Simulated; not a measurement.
# Changing the pressure p

Model: gas equilibrium in the Si-H-Cl system over solid silicon: deposition, etching and selectivity. Computed by a small Python program. Command: `OMP_NUM_THREADS=1 python calculate.py 3006961 3006962 out.jsonl sicl sweep`. One thread of a shared host (Intel(R) Xeon(R) Processor @ 2.30GHz), about 0.3 s of CPU time with the checks.

Ideal gas over pure silicon; species H2, HCl, SiCl4, SiHCl3, SiH2Cl2, SiCl2; Cl2 and SiH4 are negligible. Pressures in bar.

Inputs (values chosen for the exercise, modelled on the Si-H-Cl system): temperature T = 1170 K; source per H2 in the feed y_s = 0.19; HCl per H2 in the feed y_h = 0.0069; start: log10 p(HCl)/bar = -2; largest number of steps = 60.

Silicon source: SiHCl3.

dH of formation from Si, H2, Cl2 (kJ/mol): HCl -94.68, SiCl4 -662, SiHCl3 -500, SiH2Cl2 -323.6, SiCl2 -170.8

dS of formation (J/(mol K)): HCl 6.12, SiCl4 -126, SiHCl3 -101, SiH2Cl2 -94.5, SiCl2 36

Constants: R = 8.314462618 J/(mol K).

Method:
- Per H2: Cl = 3 y_s + y_h, H = 2 + 1 y_s + y_h, Si = y_s. Cl/H is conserved; Si/Cl is not.
- K_i = exp[-(dH_i - T dS_i)/(R T)]. Eliminating Cl2 with HCl, a species SiH_a Cl_c has p = K_i K_HCl^(-c) p(HCl)^c p(H2)^((a - c)/2) =: Q_i p(HCl)^c p(H2)^((a - c)/2).
- Two unknowns: for a trial p(HCl), p(H2) follows from the sum of pressures = p; the residual is r = log10[(sum c p)/(2 p(H2) + sum a p)] - log10(Cl/H), the sums running over all species with c chlorine and a hydrogen atoms, HCl included.
- Newton steps in log10 p(HCl) with a backward difference of 1e-6; where no p(H2) fits (a dash) the trial is lowered by 0.5 and later steps stay below it, by halving; the larger root for p(H2) is taken; stop at |r| < 1e-10.
- (Si/Cl) in equilibrium = sum of silicon species/(sum c p). Yield = 1 - (Si/Cl)eq/(Si/Cl)feed: positive for deposition, negative for etching. The feed is at the boundary when y_s/(Cl per H2) equals the equilibrium ratio.

One run for each value:
```
pressure p (bar)  equilibrium yield  Si/Cl in equilibrium  share of chlorine as HCl
0.003                       0.26401               0.24240                   0.25627
0.008                       0.26715               0.24136                   0.20828
0.022                       0.25691               0.24473                   0.16476
0.058                       0.23818               0.25090                   0.12972
0.16                        0.21283               0.25925                   0.09978
0.42                        0.18567               0.26820                   0.07698
1.1                         0.15714               0.27759                   0.05890
3                           0.12696               0.28753                   0.04418
```

Over the rows, equilibrium yield goes from 0.264 through a maximum among these rows, 0.267 at 0.00800, to 0.127; Si/Cl in equilibrium goes from 0.242 through a minimum among these rows, 0.241 at 0.00800, to 0.288; share of chlorine as HCl falls from 0.256 to 0.0442 (exponent d ln y / d ln x -0.21 between the first rows and -0.29 between the last).

Extremes, crossings and ranges named in words are read from the listed rows.
